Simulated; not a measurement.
Comparisons within one model: k.p theory built from an empirical-pseudopotential calculation at Gamma. A value that a table varies takes the place of the one given here.

Empirical pseudopotential on the fcc lattice, atoms at +/- tau, tau = a (1,1,1)/8, no spin-orbit coupling. H(G,G') = c (2 pi/a)^2 |k + G|^2 delta + VS(q) cos(q.tau) + i VA(q) sin(q.tau), q = G - G', c = hbar^2/2m0; k and G in units of 2 pi/a; VS at |q|^2 = 3, 8, 11 and VA at 3, 4, 11, in rydberg, zero elsewhere. The basis is fixed: all 113 G with |G|^2 up to Gcut. Energies are counted from the fourth level at Gamma.

k.p in the lowest n states at Gamma: H_nm = (E_n + c k^2) delta + 2 c k.<n|G|m>, k in 1/angstrom; with all states of the basis it is exact.

Empirical pseudopotential on the fcc lattice, atoms at +/- tau, tau = a (1,1,1)/8, no spin-orbit coupling. H(G,G') = c (2 pi/a)^2 |k + G|^2 delta + VS(q) cos(q.tau) + i VA(q) sin(q.tau), q = G - G', c = hbar^2/2m0; k and G in units of 2 pi/a; VS at |q|^2 = 3, 8, 11 and VA at 3, 4, 11, in rydberg, zero elsewhere. The basis holds all G with |G|^2 up to a cut-off. Energies are counted from the fourth level at Gamma.

For a multiplet A of d_A states, W(B) = (4 c/(3 d_A)) sum over n in A, m in B and i = x, y, z of |<n|G_i|m>|^2 (G in 1/angstrom, <n|G_i|m> = sum_G c_n(G)* G_i c_m(G)); the mean inverse mass of A is 1 + sum_B W(B)/(E_A - E_B). Multiplets with W = 0 are left out.

Valence parameters: D(u) = c + 4 c^2 sum_m <n|u.G|m><m|u.G|n'>/(0 - E_m) on the valence triplet, in units of c, has eigenvalues L, M, M along [100] and (L + 2M + 2N)/3, (L + 2M - N)/3 twice along [111]; g1 = -(L + 2M)/3, g2 = -(L - M)/6, g3 = -N/6.

Constants: hbar^2/2m0 = 3.80998211 eV angstrom^2; Ry = 13.60569312 eV.

Values chosen for the exercise (near those of GaP; the results hold for these values, not for the real material): a = 5.45 angstrom (lattice constant); VS = (-0.223, 0.03, 0.068) Ry (symmetric form factors); VA = (0.12, 0.069, 0.021) Ry (antisymmetric form factors); Gcut = 20 (2 pi/a)^2 (largest |G|^2 of the fixed basis); VS3 = -0.223 Ry; VS8 = 0.03 Ry; VS11 = 0.068 Ry; VA3 = 0.12 Ry; VA4 = 0.069 Ry; VA11 = 0.021 Ry.

## How many bands a k.p model needs: band 5 from Gamma to X

Band 5 (counted from below) at k = f (1, 0, 0) 2 pi/a; n ends on whole multiplets.

Energies (eV):

| f | n = 8 | n = 15 | n = 27 | n = 113 (exact) |
|---|---|---|---|---|
| 0.000 | 2.562 | 2.562 | 2.562 | 2.562 |
| 0.125 | 3.120 | 3.093 | 3.091 | 3.091 |
| 0.250 | 4.330 | 3.965 | 3.961 | 3.959 |
| 0.375 | 5.662 | 3.700 | 3.684 | 3.677 |
| 0.500 | 6.404 | 3.193 | 3.163 | 3.150 |
| 0.625 | 7.161 | 2.784 | 2.734 | 2.714 |
| 0.750 | 8.069 | 2.516 | 2.437 | 2.408 |
| 0.875 | 9.136 | 2.409 | 2.285 | 2.247 |
| 1.000 | 10.366 | 2.442 | 2.265 | 2.208 |

With n = 8 the band stays within 0.05 eV of the exact one up to f = 0.125 (error at X: +8.158 eV). With n = 15 the band stays within 0.05 eV of the exact one up to f = 0.500 (error at X: +0.234 eV). With n = 27 the band stays within 0.05 eV of the exact one up to f = 0.875 (error at X: +0.057 eV). A smaller basis can only raise a level. The exact band has its minimum on these points at f = 1.000; n = 8 puts it at f = 0.000.

## Convergence with the plane-wave basis

E_s is the lowest empty singlet, Ep its W to the valence triplet, m its mass.

Results:

| cut-off | plane waves | E_s (eV) | Ep (eV) | m (m0) | g1 | g2 | g3 |
|---|---|---|---|---|---|---|---|
| 8 | 27 | 2.574 | 17.96 | 0.1264 | 3.70 | 0.85 | 1.50 |
| 11 | 51 | 2.514 | 18.52 | 0.1206 | 3.84 | 0.98 | 1.53 |
| 12 | 59 | 2.543 | 18.46 | 0.1223 | 3.89 | 0.93 | 1.54 |
| 16 | 65 | 2.545 | 18.47 | 0.1223 | 3.90 | 0.93 | 1.54 |
| 19 | 89 | 2.546 | 18.47 | 0.1224 | 3.90 | 0.93 | 1.53 |
| 20 | 113 | 2.562 | 18.46 | 0.1231 | 3.88 | 0.92 | 1.53 |
| 24 | 137 | 2.563 | 18.45 | 0.1232 | 3.88 | 0.92 | 1.53 |

Against the last row, E_s errs most, by -0.049 eV, at cut-off 11, and by -0.002 eV in the last row but one. Ep varies by 3.0 % over the table and m by 4.7 %: the mass, near E_s/Ep, inherits the errors of both. Local form factors fix the converged values only roughly. The gap is a difference of two levels, so it need not converge steadily, and here it does not.

## What each form factor does (empirical-pseudopotential levels)

Lowest empty singlet and triplet at Gamma and the valence width there (fixed basis); lowest empty level at X = (1,0,0) and L = (1/2,1/2,1/2) from the valence top, these levels and that top with all |k + G|^2 up to 21. Singlet and triplet count orbital degeneracy. VS3 is VS at |q|^2 = 3, and so on. The row for a keeps the form factors fixed, so it is no model of a real expansion, which changes them too. Each row changes one parameter from the base and keeps the others.

Results:

| case | singlet (eV) | triplet (eV) | X (eV) | L (eV) | width (eV) |
|---|---|---|---|---|---|
| base | 2.562 | 5.163 | 2.191 | 2.552 | 13.065 |
| a = 5.505 angstrom | 2.621 | 5.188 | 2.335 | 2.643 | 12.786 |
| VS3 = -0.213 Ry | 2.511 | 5.031 | 1.940 | 2.429 | 13.069 |
| VS8 = 0.04 Ry | 2.960 | 5.070 | 2.196 | 2.735 | 12.915 |
| VS11 = 0.078 Ry | 3.010 | 5.289 | 2.418 | 2.814 | 12.870 |
| VA3 = 0.13 Ry | 2.637 | 5.286 | 2.400 | 2.627 | 13.102 |
| VA4 = 0.079 Ry | 2.552 | 5.380 | 2.208 | 2.749 | 13.101 |
| VA11 = 0.031 Ry | 2.265 | 5.150 | 2.059 | 2.426 | 13.164 |

The largest shifts from the base row, up to three for each result and ties (the steps differ in size, so this ranks the rows, not the parameters). singlet (eV): VS11 +0.448, VS8 +0.399, VA11 -0.297. triplet (eV): VA4 +0.217, VS3 -0.132, VS11 +0.126. X (eV): VS3 -0.250, VS11 +0.228, VA3 +0.209. L (eV): VS11 +0.262, VA4 +0.197, VS8 +0.183. width (eV): a -0.279, VS11 -0.195, VS8 -0.150.

Run: a small program, `OMP_NUM_THREADS=1 python calculate.py 1051395 1051396 out.jsonl`; Intel(R) Xeon(R) Processor @ 2.30GHz, one thread, shared host; about 6 s of CPU time with all checks.
